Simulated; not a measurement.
# Diffusion-limited precipitation (Ham) of oxygen in silicon, with curvature and internal gettering, step by step

A worked calculation. Computed by a small Python program that keeps every step. Command: `OMP_NUM_THREADS=1 python calculate.py 3015788 3015789 out.jsonl oxyprecip walk`. One thread of a shared host (Intel(R) Xeon(R) Processor @ 2.30GHz), about 0.03 s of CPU time with the checks. Intermediate numbers are printed to about 6 digits and carried at full precision; extremes and crossings named in words are read from the listed rows.

N equal spheres grow from a supersaturated solution; each draws the steady flux of an isolated sphere, and the matrix concentration C falls as they grow.

Inputs (values chosen for the exercise, modelled on interstitial oxygen and iron in Czochralski silicon):
```
quantity,value,unit
oxygen concentration C0,6.5e+17,1/cm^3
solubility prefactor,8.2e+22,1/cm^3
solubility energy,1.52,eV
diffusion prefactor,0.15,cm^2/s
diffusion energy,2.51,eV
oxygen density in the precipitate C_p,4.6e+22,1/cm^3
interface energy gamma,0.54,J/m^2
precipitate density N,1.9e+08,1/cm^3
starting radius r0,2.4,nm
temperature T,900,C
time t,43,h
metal diffusion prefactor,0.00087,cm^2/s
metal diffusion energy,0.688,eV
gettering temperature T_g,500,C
```

Constants: k_B = 8.617333262e-05 eV/K; k_B = 1.380649e-23 J/K.

## Solubility, diffusivity and critical radius

C* and D are prefactor x exp(-energy/(k_B T)); S = C0/C*; capillary length l = 2 gamma/(C_p k_B T); critical radius r_c = l/ln S (strain ignored). Temperatures in kelvin are T(C) + 273.15.

solubility C* = 2.42097e+16 1/cm^3

diffusivity D = 2.47338e-12 cm^2/s

supersaturation S = 26.8487

capillary length l = 1.44954 nm

critical radius r_c = 0.440559 nm

r0 is 5.45 times r_c, so the particles grow.

## Ham scales

Final radius without curvature: r_f = (r0^3 + 3 (C0 - C*)/(4 pi N C_p))^(1/3); time constant tau = 1/(4 pi N D r_f). Early law: r^2 = r0^2 + 2 D t (C0 - C*)/C_p.

final radius r_f = 257.598 nm

time constant tau = 1826.00 h

radius from the early law = 32.3652 nm

## Growth for the time t

dr/dt = D (C - C* exp(l/r))/(C_p r), C = C0 - (4 pi/3) N C_p (r^3 - r0^3), integrated adaptively (tolerance 1e-10); oxygen precipitated = C0 - C, its share of the excess = (C0 - C)/(C0 - C*).

radius r = 32.2967 nm

oxygen precipitated = 1.23281e+15 1/cm^3

share of the excess precipitated = 0.00197001

t/tau = 0.0235: depletion is not yet felt.

## Full kinetics against the limiting laws

Share precipitated = (4 pi/3) N C_p (r^3 - r0^3)/(C0 - C*). Early law as above; Avrami form 1 - exp(-(2t/(3 tau))^(3/2)), which has the early slope for r0 = 0; late law 1 - share proportional to exp(-t/tau). Early-law shares above 1 are formal, as that law ignores depletion.

Course of precipitation:
```
t/tau,t (h),r (nm),"share, full","share, early law","share, Avrami"
0.03,54.78,36.432,2.82817e-03,2.84605e-03,2.82443e-03
0.10,182.60,66.270,1.70259e-02,1.72461e-02,1.70660e-02
0.20,365.20,93.132,4.72566e-02,4.87332e-02,4.75203e-02
0.40,730.40,129.460,1.26933e-01,1.37772e-01,1.28645e-01
0.70,1278.20,165.623,2.65785e-01,3.18882e-01,2.72975e-01
1.00,1826.00,190.381,4.03686e-01,5.44436e-01,4.19770e-01
1.50,2739.00,217.185,5.99320e-01,1.00013e+00,6.32121e-01
2.00,3652.00,233.149,7.41436e-01,1.53975e+00,7.85533e-01
3.00,5478.00,248.603,8.98859e-01,2.82861e+00,9.40894e-01
4.00,7304.00,254.277,9.61822e-01,4.35486e+00,9.87153e-01
```

The share grows as t^1.47 between the second and third rows (3/2 for negligible r0). The early law is within 10 % in 4 of the 10 rows. Between the last rows 1 - share decays at a rate 0.97/tau (1/tau in the late limit without curvature). The Avrami form gives 0.632 against 0.599 at 1.5 tau and 0.987 against 0.962 at 4 tau; its exponent keeps growing as t^(3/2), and it leaves out the curvature that keeps some oxygen in solution.

## Gettering of a fast metal

The precipitates act as perfect sinks: tau_g = 1/(4 pi N r D_m) with r after the time t, D_m = prefactor x exp(-energy/(k_B T_g)); mean spacing N^(-1/3).

metal diffusivity D_m = 2.84965e-08 cm^2/s

gettering time tau_g = 4550.79 s

mean spacing = 17.3946 um

Caution: one size class, no nucleation, no strain and no self-interstitials: real distributions coarsen, and the sinks work only while the metal is supersaturated.

Checks made by the program: integration without curvature against Ham's closed form (relative difference 2e-10).
